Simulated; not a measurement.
Inside a calculation: virtual-crystal alloy A(1-x)B(x) in sp3s* tight binding. Values are carried at full precision from step to step, so a last printed digit may differ when a step is redone from the rounded ones.

Virtual crystal: a(x) = (1 - x) aA + x aB (Vegard); the six levels are averaged linearly; the seven couplings follow Harrison's rule, V(x) a(x)^2 = (1 - x) V_A aA^2 + x V_B aB^2. No spin-orbit coupling and no disorder. Gaps are measured from the top of the valence band at Gamma; the Delta value is the minimum on (kx,0,0) for kx from 0.5 to 1.

Inputs chosen for the exercise (A near a published set for AlAs, B for GaAs; such sets place X and L only to about 0.5 eV; shifted at random, so the results belong to these values and not to a real crystal):
- aA = 5.661 angstrom (lattice constant of A)
- aB = 5.658 angstrom (of B)
- pA = (-7.536, 0.982, -1.158, 3.596, 7.455, 6.708, -6.661, 1.879, 4.294, 5.1, 5.501, 4.537, 4.992) eV (order Esa, Epa, Esc, Epc, Exa, Exc, Vss, Vxx, Vxy, Vsapc, Vscpa, Vxapc, Vpaxc)
- pB = (-8.31, 1.044, -2.651, 3.682, 8.577, 6.74, -6.454, 1.953, 5.088, 4.49, 5.771, 4.836, 4.804) eV (the same for B)
- x = 0.86 (fraction of B)

## Parameters of the alloy

Form a(x) and the thirteen parameters.

a(x) = 5.6584 angstrom

parameters (eV): Esa -8.2016, Epa 1.0353, Esc -2.4420, Epc 3.6700, Exa 8.4199, Exc 6.7355, Vss -6.4830, Vxx 1.9426, Vxy 4.9767, Vsapc 4.5755, Vscpa 5.7332, Vxapc 4.7941, Vpaxc 4.8303

Against a plain linear average the 1/a^2 rule changes Vss by 0.0 meV and Vxy by -0.1 meV.

## Levels at Gamma

The parameters stand in the order Esa, Epa, Esc, Epc, Exa, Exc, Vss, Vxx, Vxy, Vsapc, Vscpa, Vxapc, Vpaxc. At k = 0 the s levels are the roots of [[Esa, Vss], [Vss, Esc]] and the p levels those of [[Epa, Vxx], [Vxx, Epc]]; the direct gap runs from the lower p root to the lower of the two upper roots.

s roots (eV): -12.4157  1.7720

p roots (eV): 0.0055  4.6998

direct gap = 1.7666 eV

The lowest empty level at Gamma is s-like.

## The Hamiltonian at L

sp3s* tight binding, nearest neighbours only: anion (a) at 0, cation (c) at a/4 (1,1,1), orbitals s, px, py, pz, s* on each; k in units of 2 pi/a. With phases e_j = exp(i (pi/2) k.n_j) for n = (1,1,1), (1,-1,-1), (-1,1,-1), (-1,-1,1): g0 = (e1+e2+e3+e4)/4, g1 = (e1+e2-e3-e4)/4, g2 = (e1-e2+e3-e4)/4, g3 = (e1-e2-e3+e4)/4. The diagonal holds the levels Esa, Epa, Exa (s*) and Esc, Epc, Exc. Anion-cation block: <sa|sc> = Vss g0; <sa|xc> = Vsapc g1; <xa|sc> = -Vscpa g1; <xa|xc> = Vxx g0; <xa|yc> = <ya|xc> = Vxy g3, <xa|zc> = <za|xc> = Vxy g2, <ya|zc> = <za|yc> = Vxy g1; <s*a|xc> = Vxapc g1; <xa|s*c> = -Vpaxc g1; y and z take g2 and g3 in place of g1; s-s* and s*-s* vanish.

k = (1/2,1/2,1/2); parameters in the order Esa, Epa, Esc, Epc, Exa, Exc, Vss, Vxx, Vxy, Vsapc, Vscpa, Vxapc, Vpaxc.

g0, g1, g2, g3: 0.3536-0.3536i  -0.3536+0.3536i  -0.3536+0.3536i  -0.3536+0.3536i

H (eV), lower triangle (Hermitian):
```
                  sa               xa               ya               za              s*a       sc
sa           -8.2016
xa                 0           1.0353
ya                 0                0           1.0353
za                 0                0                0           1.0353
s*a                0                0                0                0           8.4199
sc   -2.2921-2.2921i   2.0270+2.0270i   2.0270+2.0270i   2.0270+2.0270i                0  -2.4420
xc   -1.6177-1.6177i   0.6868+0.6868i  -1.7595-1.7595i  -1.7595-1.7595i  -1.6950-1.6950i        0
yc   -1.6177-1.6177i  -1.7595-1.7595i   0.6868+0.6868i  -1.7595-1.7595i  -1.6950-1.6950i        0
zc   -1.6177-1.6177i  -1.7595-1.7595i  -1.7595-1.7595i   0.6868+0.6868i  -1.6950-1.6950i        0
s*c                0   1.7078+1.7078i   1.7078+1.7078i   1.7078+1.7078i                0        0

         xc      yc      zc     s*c
xc   3.6700
yc        0  3.6700
zc        0       0  3.6700
s*c       0       0       0  6.7355
```

## Levels at L

Diagonalise H; four bands are filled. The top of the valence band is the lower p root at Gamma.

levels (eV): -10.7234  -6.8467  -1.3494  -1.3494  1.8382  3.7627  6.0546  6.0546  9.2744  11.9120

gap from the valence top to L = 1.8327 eV

## The three valleys

The same at Gamma, along Delta and at L.

gaps (eV): Gamma 1.7666, Delta 2.0750, L 1.8327

position of the Delta minimum = 1.000 2 pi/a

In this model the alloy is direct, with its lowest valley at Gamma and the next 66 meV above. So small a spacing lies within the error of the model, so its order says little about the real alloy. The bowing from disorder and bond relaxation, left out here, lowers real gaps, by tenths of an eV in badly matched pairs.

## Checks

- Direct gap from the blocks against the full matrix: both 1.76656.

Computed by a small Python program: `OMP_NUM_THREADS=1 python calculate.py 1480610 1480611 out.jsonl` (the numbers bound the seed that draws the inputs); one thread of a shared host (Intel(R) Xeon(R) Processor @ 2.30GHz), about 0.05 s for the whole set of steps.
